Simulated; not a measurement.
Hydrogen passivation and dissociation of interface defects with a spread of activation energies. Changing the anneal time t. Computed by a small Python program. Command: `OMP_NUM_THREADS=1 python calculate.py 3030743 3030744 out.jsonl passivation sweep`. One thread of a shared host (Intel(R) Xeon(R) Processor @ 2.30GHz), about 0.02 s of CPU time with the checks.

Active defects P react as P + H2 -> HP + H and HP -> P + H; released atomic hydrogen is removed. All defects start active. Activation energies are normally distributed, independently for the two reactions.

Inputs (values chosen for the exercise, close to those used for dangling bonds at Si/SiO2):
```
quantity                        value    unit
defect density N_0            6.2e+11   cm^-2
mean passivation energy E_f      1.53      eV
spread s_f                       0.13      eV
prefactor k_f0                9.9e-08  cm^3/s
mean dissociation energy E_d     2.94      eV
spread s_d                       0.11      eV
prefactor k_d0                3.7e+12     1/s
dissolved hydrogen [H2]       7.7e+16   cm^-3
anneal temperature T              700       K
```

Ambient: hydrogen.

Constants: k_B = 8.617333262e-05 eV/K.

Method. a = k_f0 [H2] exp(-E_f/k_B T), b = k_d0 exp(-E_d/k_B T); the active share of one kind of site is b/(a + b) + (a/(a + b)) exp(-(a + b) t). Full average: z from -5 to 5 in steps of 0.125 with normalised weights exp(-z^2/2), energy = mean + spread x z, over both energies.

One run for each value:
```
anneal time t (s)  active share  active share, single energy
1                     7.961e-01                    9.291e-01
6                     5.475e-01                    6.432e-01
30                    2.959e-01                    1.101e-01
200                   9.241e-02                    4.427e-07
1000                  2.237e-02                    3.424e-08
6000                  2.766e-03                    3.424e-08
30000                 2.614e-04                    3.424e-08
```

Describe the trends.

Over the rows, active share falls from 0.796 to 2.61e-4 (exponent d ln y / d ln x -0.21 between the first rows and -1.5 between the last); active share, single energy falls from 0.929 to 3.42e-8, flat over part of the range.  Left out: 200000, 1.00e6 (the run failed its checks).
